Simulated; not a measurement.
Capacitances from the charging energies.

Problem. A double dot with total capacitances C1, C2 and mutual capacitance Cm has EC1 = q^2 C2/(C1 C2 - Cm^2), EC2 = q^2 C1/(C1 C2 - Cm^2), ECm = q^2 Cm/(C1 C2 - Cm^2). Find C1, C2 and Cm.

Constants: q = 1.602176634e-19 C. Results are converted to the units shown.

EC1, EC2 and ECm (meV): 0.65637484  0.62465323  0.16695581

Solution. The capacitance matrix is q^2 times the inverse of the energy matrix.

C1 = 262 aF
C2 = 275 aF
Cm = 70.0 aF

A small program, `OMP_NUM_THREADS=1 python calculate.py 2470013 2470014 out.jsonl`; Intel Xeon 2.30GHz, shared host, one thread, about 0.01 s.
